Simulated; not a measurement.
Liquidus of a compound AB in a simple-solution melt, liquid-phase epitaxy and vapour pressures. Changing the interaction slope b. Computed by a small Python program. Command: `OMP_NUM_THREADS=1 python calculate.py 3031644 3031645 out.jsonl liq35 sweep`. One thread of a shared host (Intel(R) Xeon(R) Processor @ 2.30GHz), about 0.03 s of CPU time with the checks.

x is the atom fraction of B in the melt. The melt is a simple solution: R T ln gamma_B = W (1 - x)^2, R T ln gamma_A = W x^2, W = a + b T. The solid AB is stoichiometric.

Inputs (values chosen for the exercise, modelled on GaP for the melt):

| quantity | value | unit |
|---|---|---|
| melting point T_F | 1740 | K |
| entropy of fusion S_F | 69.1 | J/(mol K) |
| interaction a | 11.5 | kJ/mol |
| saturation temperature T | 1265 | K |
| heat of evaporation of A | 259 | kJ/mol |
| entropy of evaporation of A | 104 | J/(mol K) |
| heat of evaporation of B as (1/2) B2 | 84.1 | kJ/mol |
| entropy of evaporation of B as (1/2) B2 | 65.3 | J/(mol K) |

Constants: R = 8.314462618 J/(mol K).

Method:
- Liquidus (Vieland): f(x) = R T ln[4 x (1 - x)] + 2 W (1/2 - x)^2 + S_F (T_F - T) = 0.
- Newton steps with f' = (1 - 2x)[R T/(x (1 - x)) - 2 W], from the dilute estimate x = (1/4) exp[-(S_F (T_F - T) + W/2)/(R T)]; stop below 1e-13; f under 1e-6 shown as 0.
- Over the A-rich liquidus: p_A = gamma_A (1 - x) exp(S_A/R - H_A/(R T)), p_B2 = [gamma_B x exp(S_B/R - H_B/(R T))]^2, in bar. Free evaporation is congruent while the A flux over this liquidus is at least the B flux; with A and B2 taken as equal in mass for the estimate, T_c solves p_A = 2 p_B2.

One run for each value:

| interaction slope b (J/(mol K)) | solubility x | W (kJ/mol) | congruent temperature T_c (K) | log10 p_B2 |
|---|---|---|---|---|
| -32.8 | 0.03863 | -29.9920 | 1199 | -5.239 |
| -29.3 | 0.03294 | -25.5645 | 1166 | -5.062 |
| -25.8 | 0.02780 | -21.1370 | 1133 | -4.885 |
| -22.3 | 0.02325 | -16.7095 | 1103 | -4.707 |
| -18.7 | 0.01919 | -12.1555 | 1072 | -4.523 |
| -15.2 | 0.01582 | -7.7280 | 1044 | -4.343 |
| -11.7 | 0.01297 | -3.3005 | 1017 | -4.163 |
| -8.2 | 0.01059 | 1.1270 | 992 | -3.982 |

Describe the trends.

Over the rows, solubility x falls from 0.0386 to 0.0106; W (kJ/mol) rises from -30.0 to 1.13; congruent temperature T_c (K) falls from 1200 to 992.

Extremes, crossings and ranges named in words are read from the listed rows.
